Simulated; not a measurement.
Inside a calculation. Model: competing polymorphs of an oxide film: bulk, surface, grain-boundary, dopant and field terms. Computed by a small Python program that keeps every step. Command: `OMP_NUM_THREADS=1 python calculate.py 3019656 3019657 out.jsonl polymorph walk`. One thread of a shared host (Intel(R) Xeon(R) Processor @ 2.30GHz), about 0.01 s of CPU time with the checks. Intermediate numbers are printed to about 5 digits and carried at full precision; extremes and crossings named in words are read from the listed rows.

Phases: monoclinic m (reference), polar orthorhombic o, tetragonal t. Free energies per formula unit (f.u.); 1 J/m^2 x angstrom^3/nm = 6.241509 meV.

Inputs (values chosen for the exercise, of the order of those of hafnia and zirconia):
```
quantity                                  value               unit
energy of the polar phase o over m           65           meV/f.u.
energy of the tetragonal phase t over m     125           meV/f.u.
entropy of o over m                      0.0079       meV/(f.u. K)
entropy of t over m                       0.058       meV/(f.u. K)
surface energy of m                        3.27              J/m^2
surface energy of o                        2.88              J/m^2
surface energy of t                        2.77              J/m^2
volume per formula unit Omega              34.6         angstrom^3
film thickness h                            4.2                 nm
grain radius R                               18                 nm
temperature T                               300                  K
dopant content x                            2.7                  %
shift of o per % of dopant                 -4.7           meV/f.u.
shift of t per % of dopant                  -12           meV/f.u.
polarisation of o                            42  microcoulomb/cm^2
field E                                     1.7              MV/cm
width sigma of ln R                        0.53                  -
interlayer thickness (SiO2)                0.57                 nm
```

Geometry: free particles.

permittivities of m, o, t: 17  28  44

## Bulk terms

Bulk term b = H - T S + (shift) x, zero for m. The undoped bulk turns from m to t at T = H_t/S_t.

b (meV/f.u.): m 0.00, o 49.94, t 75.20

bulk m-t temperature = 2155.2 K

## Free energies of the grain

Area per volume: A = 3/R for a sphere; G = b + gamma Omega A.

area per volume A = 0.16667 1/nm

G less G(m) (meV/f.u.): m 0.000, o 35.903, t 57.204

G(o) - G(m) = 35.903 meV/f.u.

G(t) - G(o) = 21.301 meV/f.u.

The lowest phase is m, by 35.9 meV/f.u. over o, as in the bulk terms. Caution: this is an equilibrium ranking; real films often keep the phase that nucleates first on cooling from t.

## Crossing points

With G = b + gamma Omega A (b the bulk free energy per formula unit, A the area per volume), two phases i, j cross at A_ij = (b_j - b_i)/(Omega (gamma_i - gamma_j)); o has a window only if A_mo < A_ot.

A_mo = 0.59295 1/nm

A_ot = 1.0633 1/nm

A_mt = 0.69644 1/nm

o is lowest for A between 0.593 and 1.063 1/nm, m below and t above.

## Phase shares in a spread of grain sizes

Grain radii are log-normal by volume with median R and width sigma; the share with A above A* is that with radius below R*, R* = 3/A* (all if A* <= 0), share = (1/2) erfc[-ln(R*/R)/(sqrt 2 sigma)]. Effective permittivity of a layer of thickness h built of such grains, taken in parallel: sum of share x eps; EOT = interlayer + 3.9 h/eps.

volume shares: m 0.99168, o 0.00808, t 0.00024

share of o = 0.0080846

effective permittivity = 17.095

equivalent oxide thickness = 1.5282 nm

One phase holds nearly all the volume.

## A field

The polar phase gains -P E Omega (1 microcoulomb/cm^2 x MV/cm x angstrom^3 = 0.006241509 meV); the dielectric term -(1/2) eps_0 (eps - 1) E^2 Omega is left out. Where t lies below o, o is reached at E_up = [G(o) - G(t)]/(P Omega), else 0.

gain P E Omega = 15.419 meV/f.u.

G(t) - G(o) in the field = 36.720 meV/f.u.

crossing field E_up = 0 MV/cm

o already lies below t. m lies lower than both at zero field, so this holds only while m is avoided.

## Dopant series

Bulk term b = H - T S + (shift) x, zero for m.

Against dopant content:
```
x (%)  A_mo (1/nm)  A_ot (1/nm)  share m   share o  share t
0.0        0.74362       1.8931  0.99761  0.002386   0.0000
1.0        0.68782       1.5858  0.99626  0.003730   0.0000
2.0        0.63201       1.2785  0.99405  0.005892   0.0001
3.0        0.57621       0.9712  0.99037  0.009187   0.0004
4.0        0.52040       0.6639  0.98416  0.011286   0.0046
5.0        0.46460       0.3566  0.96676  0.000000   0.0332
6.5        0.38089      -0.1044  0.82610  0.000000   0.1739
8.0        0.29719      -0.5654  0.20366  0.000000   0.7963
10.0       0.18558      -1.1800  0.00000  0.000000   1.0000
```

The dopant lowers t by 12 and o by 4.7 meV per %, so A_ot falls faster than A_mo. The share of o stays under 2 % at every content listed. t holds the majority from x = 8 % on.

Checks made by the program: equal free energies at A_mt (relative difference below 1e-10).
